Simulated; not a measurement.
p-channel MOS with a buried SiGe layer: buried and surface channels: one step of the calculation.

Gate, insulator, undoped silicon cap (tc), undoped SiGe layer (tw), n-type body with full ionisation. One permittivity for all semiconductor layers. u is the upward band bending at the top of the SiGe layer, where the buried holes p2 sit as a sheet; the surface holes p1 sit at the insulator. Each sheet is one two-dimensional band: p = D Vt ln(1 + exp(eta)), D = m m0 q/(pi hbar^2). E0 = Eg - Vt ln(Nc/Nd) is the height of the Fermi level above the valence edge in the neutral body. Cox = eps0 eox/tox.

Problem. New u. Depletion below the SiGe: u - Vt = q Nd W^2/(2 eps0 eps_r) + q Nd W tw/(eps0 eps_r); N_dep = Nd W; eta2 = (u + kv x - Eq - E0)/Vt; us = u + q (N_dep + p2) tc/(eps0 eps_r); eta1 = (us - Eq - E0)/Vt; Vg = Vfb - us - q (N_dep + p1 + p2)/Cox. Newton step u(new) = u - (Vg(u) - Vg)/s, s = dVg/du by central differences over 1e-6 V.

Values chosen for this exercise; band and dielectric values close to those of silicon:
```
symbol,value,unit,meaning
T,200,K,temperature
Eg,1.12,eV,band gap
eps_r,11.9,,relative permittivity
Nc,1.51e19,cm^-3,conduction-band density of states at T
eox,3.9,,relative permittivity of the gate insulator (close to silicon dioxide)
tox,1.5,nm,insulator thickness
Nd,3.9e17,cm^-3,donor density of the body below the channel
Vfb,0.17,V,flat-band voltage
x,0.32,,germanium fraction of the buried layer
kv,0.77,eV,valence-band offset per unit of x
tc,3.7,nm,silicon cap thickness
tw,3.3,nm,thickness of the SiGe layer
m1,0.52,m0,density-of-states mass of holes at the surface
m2,0.3,m0,density-of-states mass of holes in the SiGe
Eq,0.03,eV,"quantisation energy, taken equal in both channels"
Vg,-1.44,V,gate voltage
```

Constants: q = 1.602176634e-19 C, kB = 1.380649e-23 J/K, hbar = 1.054571817e-34 J s, m0 = 9.1093837015e-31 kg, Vt = kB T/q, eps0 = 8.8541878128e-14 F/cm where lengths are in cm. Results are converted to the units shown.

u after iteration 1 = 0.85819819 V

Wanted: W; N_dep; p2; us; p1; Vg(u); s; u after iteration 2.

Solution.

W = 50.06 nm
N_dep = 1.952e12 cm^-2
p2 = 2.871e12 cm^-2
us = 1.130 V
p1 = 9.556e12 cm^-2
Vg(u) = -1.960 V
s = -99.94
u after iteration 2 = 0.8530 V

Range of the model: Fixed quantisation energies and sheet charges are rough: real levels rise with the field, and thin caps let the two channels merge.

A small program, about 0.03 s, one thread, Intel Xeon 2.30GHz (shared host): `OMP_NUM_THREADS=1 python calculate.py 2042121 2042122 out.jsonl`
